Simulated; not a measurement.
Worked calculation: silicon, its oxide and volatile SiO: active and passive oxidation, oxide removal in vacuum and hydrogen. Computed by a small Python program that keeps every step. Command: `OMP_NUM_THREADS=1 python calculate.py 3004446 3004447 out.jsonl sioeq walk`. One thread of a shared host (Intel(R) Xeon(R) Processor @ 2.30GHz), about 0.01 s of CPU time with the checks. Intermediate numbers are printed to about 6 digits and carried at full precision; extremes and crossings named in words are read from the listed rows.

Ideal gases, pure solids, standard pressure 1e5 Pa; N_Si = 49.9 atoms/nm^3, N_ox = 22.1 SiO2/nm^3, masses SiO 44.085 u and O2 31.998 u.

Inputs (values chosen for the exercise, modelled on the Si-O-H system):

| quantity | value | unit |
|---|---|---|
| dH of Si + SiO2 -> 2 SiO(g) | 698.1 | kJ/mol |
| dS of Si + SiO2 -> 2 SiO(g) | 338 | J/(mol K) |
| temperature T | 1130 | K |
| total pressure p | 1 | Pa |
| oxidant fraction y | 3600 | ppm |
| sticking coefficient s | 0.004 | - |
| oxide thickness d | 1.7 | nm |
| evaporation coefficient alpha of SiO | 0.05 | - |

Ambient: O2 at low pressure (molecular flow).

Constants: R = 8.314462618 J/(mol K); u = 1.6605390666e-27 kg; k_B = 1.380649e-23 J/K; e = 1.602176634e-19 C; N_A = 6.02214076e+23 1/mol.

## SiO pressure over Si and SiO2

At the Si/SiO2 contact p_eq(SiO) = 1e5 Pa x exp[-(dH - T dS)/(2 R T)]. Free evaporation: flux = alpha p_eq/sqrt(2 pi M k_B T); two SiO remove one SiO2, so the oxide thins at flux/(2 N_ox).

p_eq(SiO) = 0.00492992 Pa

evaporation flux = 2.90984 1/(nm^2 s)

thinning rate = 0.0658335 nm/s

time to remove the oxide in vacuum = 25.8227 s

p_eq rises a decade for each 70 K. Caution: real oxides go by voids that nucleate and spread, which takes longer than uniform thinning.

## Active or passive

At the Si/SiO2 contact p_eq(SiO) = 1e5 Pa x exp[-(dH - T dS)/(2 R T)]. Molecular flow: each O2 that sticks makes two SiO. The surface stays bare (active) while 2 s p_ox/sqrt(M_O2) < alpha p_eq/sqrt(M_SiO), so p_c = alpha p_eq sqrt(M_O2/M_SiO)/(2 s). Etch rate when active = 2 s x flux of O2/N_Si. p_ox = y p.

oxidant pressure p_ox = 0.0036 Pa

critical pressure p_c = 0.0262504 Pa

p_ox/p_c = 0.137141

etch rate at min(p_ox, p_c) = 0.479829 nm/min

temperature above which the surface stays bare = 1072.64 K

Active: the surface is free of oxide and is etched in step with the oxidant pressure.

## Removing the oxide in this ambient

The net loss of SiO is the evaporation flux alpha p_eq/sqrt(2 pi M k_B T) times (1 - p_ox/p_c); time = 2 N_ox d/flux; none if the net flux is not positive (shown as 0).

net flux of SiO = 2.51078 1/(nm^2 s)

bake time = 29.9269 s

The bake takes 1.2 times as long as in vacuum.

## The boundary against temperature

The formulas are those given above.

Boundary:

| T (K) | p_eq(SiO) (Pa) | p_c (Pa) | largest etch rate, at p_ox = p_c (nm/min) | state at p_ox |
|---|---|---|---|---|
| 973 | 1.22859e-05 | 6.54191e-05 | 9.39662e-03 | passive |
| 1048 | 2.69399e-04 | 1.43447e-03 | 1.98534e-01 | passive |
| 1123 | 3.91082e-03 | 2.08240e-02 | 2.78418e+00 | active |
| 1198 | 4.06128e-02 | 2.16251e-01 | 2.79933e+01 | active |
| 1273 | 3.20106e-01 | 1.70447e+00 | 2.14042e+02 | active |
| 1348 | 2.00517e+00 | 1.06770e+01 | 1.30294e+03 | active |
| 1423 | 1.03517e+01 | 5.51198e+01 | 6.54679e+03 | active |
| 1498 | 4.53409e+01 | 2.41427e+02 | 2.79482e+04 | active |

From 973 to 1498 K the tolerated oxidant rises by 6.6 decades, with the slope dH/2 = 3.62 eV. The given ambient is active in 6 of the eight rows. At 973 K a bare surface needs under 6.5e-5 Pa of oxidant, which is why cool epitaxy needs ultraclean gas, low pressure or high vacuum. Caution: above about 1 Pa the flow is no longer molecular, so the hottest rows are out of range.

Checks made by the program: van 't Hoff slope (relative difference below 1e-10).
